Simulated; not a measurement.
Inputs raised by 10 %, one at a time: sublimation growth of silicon carbide: vapour species, transport through an inert gas, growth rate and heat balance. Computed by a small Python program. Command: `OMP_NUM_THREADS=1 python calculate.py 3121136 3121137 out.jsonl pvt sens`. One thread of a shared host (Intel(R) Xeon(R) Processor @ 2.30GHz), about 0.01 s of CPU time with the checks.

One-dimensional transport from source to seed; both surfaces are in equilibrium with SiC and carbon. Silicon is in excess in the vapour, so the carbon flux sets the growth. Molar volume of SiC 12.47 cm^3/mol; masses 28.09, 68.18 and 52.11 g/mol for Si, Si2C and SiC2.

Inputs (values chosen for the exercise, of the order of those over SiC in contact with graphite):
```
quantity                             value      unit
A(Si)                                 12.8         -
B(Si)                                27540         K
A(Si2C)                              14.86         -
B(Si2C)                              34210         K
A(SiC2)                              15.07         -
B(SiC2)                              34040         K
seed temperature T                    2450         K
source less seed temperature            21         K
gap L                                  4.2        cm
inert gas pressure p                 11000        Pa
diffusivity at 273 K and 1e5 Pa      0.087    cm^2/s
temperature exponent of D             1.63         -
sticking coefficient alpha            0.13         -
thermal conductivity of the crystal   0.18  W/(cm K)
heat released per mole of SiC          612    kJ/mol
boule length                           1.8        cm
```

Constants: k_B = 1.380649e-23 J/K; u = 1.6605390666e-27 kg; N_A = 6.02214076e+23 1/mol.

Method:
- log10(p_i/Pa) = A_i - B_i/T.
- Si/C = (p_Si + 2 p_Si2C + p_SiC2)/(p_Si2C + 2 p_SiC2); the carbon carried is p_Si2C + 2 p_SiC2.
- D = D0 (T_m/273)^n (1e5/p) at the mean temperature T_m. Flux of species i: J_i = (p_source - p_seed)/(R_d + R_i), R_d = k_B T_m L/D, R_i = 2 sqrt(2 pi m_i k_B T_m)/alpha for the two surfaces. Growth rate = (J_Si2C + 2 J_SiC2) V_m/N_A.
- Excess silicon = (J_Si + 2 J_Si2C + J_SiC2)/(J_Si2C + 2 J_SiC2) - 1.
- The heat of growth q = rate x heat/V_m must flow back through the boule and raises its face by q h/k. With the back of the boule held at T, the face sits at T + x where x = q(T + x, dT - x) h/k; other heat flows are left out.

Runs; columns: (1) input moved; (2) from; (3) to; (4) rate with self-heating (mm/h); (5) Si/C in the vapour at the seed; (6) excess silicon per SiC grown; (7) R_d/R_i for SiC2:
```
(1)                                               (2)     (3)       (4)     (5)      (6)     (7)
base run                                            -       -  0.001754  1.7687  0.56669  239.60
seed temperature T (K)                           2450    2695  0.027204  1.3630  0.25010  215.23
source less seed temperature (K)                   21    23.1  0.001956  1.7687  0.56460  239.49
inert gas pressure p (Pa)                       11000   12100  0.001595  1.7687  0.56662  263.56
diffusivity at 273 K and 1e5 Pa (cm^2/s)        0.087  0.0957  0.001929  1.7687  0.56677  217.82
sticking coefficient alpha                       0.13   0.143  0.001755  1.7687  0.56662  263.56
thermal conductivity of the crystal (W/(cm K))   0.18   0.198  0.001754  1.7687  0.56669  239.60
boule length (cm)                                 1.8    1.98  0.001754  1.7687  0.56669  239.60
```

Exponents ln(y'/y) / ln(x'/x):
```
input                                rate with self-heating  Si/C in the vapour at the seed  excess silicon per SiC grown  R_d/R_i for SiC2
seed temperature T                                   28.763                          -2.734                        -8.582            -1.125
source less seed temperature                          1.142                           0.000                        -0.039            -0.005
inert gas pressure p                                 -0.995                           0.000                        -0.001             1.000
diffusivity at 273 K and 1e5 Pa                       0.994                           0.000                         0.001            -1.000
sticking coefficient alpha                            0.004                           0.000                        -0.001             1.000
thermal conductivity of the crystal                   0.001                           0.000                         0.000             0.000
boule length                                         -0.001                           0.000                         0.000             0.000
```

Among the inputs moved here: rate with self-heating answers most in size to seed temperature T (exponent +28.763), next to source less seed temperature (+1.142). Si/C in the vapour at the seed answers most in size to seed temperature T (exponent -2.734); its exponent is below 0.0005 for source less seed temperature, inert gas pressure p, diffusivity at 273 K and 1e5 Pa, sticking coefficient alpha, thermal conductivity of the crystal, boule length. Excess silicon per SiC grown answers most in size to seed temperature T (exponent -8.582), next to source less seed temperature (-0.039); its exponent is below 0.0005 for thermal conductivity of the crystal, boule length. R_d/R_i for SiC2 answers most in size to seed temperature T (exponent -1.125), next to inert gas pressure p (+1.000); its exponent is below 0.0005 for thermal conductivity of the crystal, boule length.
